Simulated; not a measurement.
Hydrogen passivation and dissociation of interface defects with a spread of activation energies: one step, computed by a small program.

Active defects P react as P + H2 -> HP + H and HP -> P + H; released atomic hydrogen is removed. All defects start active. Activation energies are normally distributed, independently for the two reactions.

Task: A five-point average. a = k_f0 [H2] exp(-E_f/k_B T), b = k_d0 exp(-E_d/k_B T); the active share of one kind of site is b/(a + b) + (a/(a + b)) exp(-(a + b) t). Gauss-Hermite nodes for a unit normal variable, z = 0, +/-1.355626, +/-2.856970 with weights 0.533333, 0.222076, 0.011257; E_f + s_f z is varied at the mean E_d.

Inputs (values chosen for the exercise, close to those used for dangling bonds at Si/SiO2):
```
quantity,value,unit
mean passivation energy E_f,1.57,eV
spread s_f,0.072,eV
prefactor k_f0,7.6e-08,cm^3/s
mean dissociation energy E_d,2.69,eV
prefactor k_d0,2.2e+13,1/s
dissolved hydrogen [H2],8e+16,cm^-3
anneal temperature T,910,K
anneal time t,96,s
```

Ambient: hydrogen.

Constants: k_B = 8.617333262e-05 eV/K.

Give: Nodes; active share, five points.

Result:

Nodes:
```
z,weight,energy (eV),rate (1/s),active share
-2.856970,0.011257,1.364,169.1,0.00016
-1.355626,0.222076,1.472,42.6,0.00065
0.000000,0.533333,1.570,12.3,0.00226
1.355626,0.222076,1.668,3.5,0.00781
2.856970,0.011257,1.776,0.9,0.03031
```

active share, five points = 0.003430

Timing: the run behind this took 0.01 s (wall time) on one thread of Intel Xeon at 2.3 GHz. The host was shared with other jobs, which can slow a run.
